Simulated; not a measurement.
Changing the electron mass m_e: heavy doping: band filling, gap narrowing, band tails and the effective intrinsic density. Computed by a small Python program. Command: `OMP_NUM_THREADS=1 python calculate.py 3026789 3026790 out.jsonl gapnarrow sweep`. One thread of a shared host (Intel(R) Xeon(R) Processor @ 2.30GHz), about 0.03 s of CPU time with the checks.

An n-type crystal above its Mott density, with all dopants ionised: n = N_D - N_A, ionised centres N_I = N_D + N_A. Valleys are taken as spherical with mass m_e.

Inputs (values chosen for the exercise, modelled on ZnSe): gap E_g = 2.71 eV; valleys M_c = 1; hole mass m_h = 0.745 m_0; dielectric constant eps = 9.31; donor density N_D = 5.2e+19 cm^-3; compensation ratio N_A/N_D = 0.3; temperature T = 150 K.

Conduction band: parabolic.

Constants: a_0 = 0.529177210903 angstrom; Ry = 13.605693123 eV; k_B = 8.617333262e-05 eV/K; hbar^2/(2 m_0) = 3.80998212 eV angstrom^2; e = 1.602176634e-19 C; eps_0 = 8.8541878128e-12 F/m; e^2/(4 pi eps_0) = 14.39964548 eV angstrom.

Method:
- n = N_D (1 - ratio); Ry* = Ry m_e/eps^2, a* = a_0 eps/m_e; r_s = (3/(4 pi n))^(1/3)/a*; k_F = (3 pi^2 n/M_c)^(1/3); Mott density (0.26/a*)^3.
- n = M_c (1/(2 pi^2)) (m_e/(hbar^2/2m_0))^(3/2) int sqrt(E) f dE, f = 1/(1 + exp((E - E_F)/k_B T)); trapezoid rule in t = sqrt(E/k_B T), step 0.02 up to 12; E_F by bisection from the band edge.
- At T = 0, E_F = (hbar^2/2m_0) k_F^2/m_e; dn/dE_F uses f (1 - f)/k_B T in place of f.
- Screening: q^2 = (e/(eps eps_0)) dn/dE_F. Exchange lowers the conduction band by (1/pi) k_F e^2/(4 pi eps_0 eps) (T = 0 Hartree-Fock at k_F, taken as a rigid shift). Screening raises the valence band by (q/2) e^2/(4 pi eps_0 eps) (static Coulomb hole). The narrowing is the sum; electron correlation and carrier-ion shifts are left out. Root-mean-square potential of randomly placed ions: V_rms = (e^2/(4 pi eps_0 eps)) sqrt(2 pi N_I/q).
- Absorption edge of a direct gap, from the valence band at k_F (T = 0 value) to the Fermi level: E_g - narrowing + E_F + (hbar^2/2m_0) k_F^2/m_h, k_F = (3 pi^2 n)^(1/3); the shift is the edge less E_g. n p/n_i^2 = exp(narrowing/k_B T) x (n/N) exp(-E_F/k_B T), N being the limit of n exp(-E_F/k_B T) far below the edge (taken at E_F = -12 k_B T); apparent narrowing = k_B T ln(n p/n_i^2).

One run for each value; columns: (1) electron mass m_e (m_0); (2) E_F above the band edge (meV); (3) gap narrowing (meV); (4) screening length 1/q (angstrom); (5) apparent narrowing (meV):
```
(1)      (2)    (3)    (4)     (5)
0.049  817.2   78.3  27.76  -662.1
0.063  635.5   82.1  24.48  -481.6
0.081  494.2   86.3  21.59  -340.9
0.100  400.2   90.3  19.44  -247.0
0.140  285.6   97.5  16.43  -131.7
0.180  221.9  103.8  14.50   -66.6
0.230  173.3  110.7  12.84   -15.9
0.290  137.1  118.0  11.45    23.2
```

Over the rows, E_F above the band edge (meV) falls from 817 to 137 (exponent d ln y / d ln x about -1.0 throughout); gap narrowing (meV) rises from 78.3 to 118 (exponent d ln y / d ln x 0.19 between the first rows and 0.28 between the last); screening length 1/q (angstrom) falls from 27.8 to 11.5 (exponent d ln y / d ln x about -0.50 throughout). The exponent of E_F above the band edge stays between -1.01 and -1.00, near -1: the exponent of E_F = hbar^2 k_F^2/2m.

Caution (all rows): the screening length is well below a*, where static Thomas-Fermi screening overstates the Coulomb hole. Caution (rows 0.0490, 0.0630, 0.0810, 0.100, 0.140): E_F exceeds a tenth of the gap, so the parabolic band overstates it, by tens of per cent once E_F nears E_g; higher valleys may fill as well.
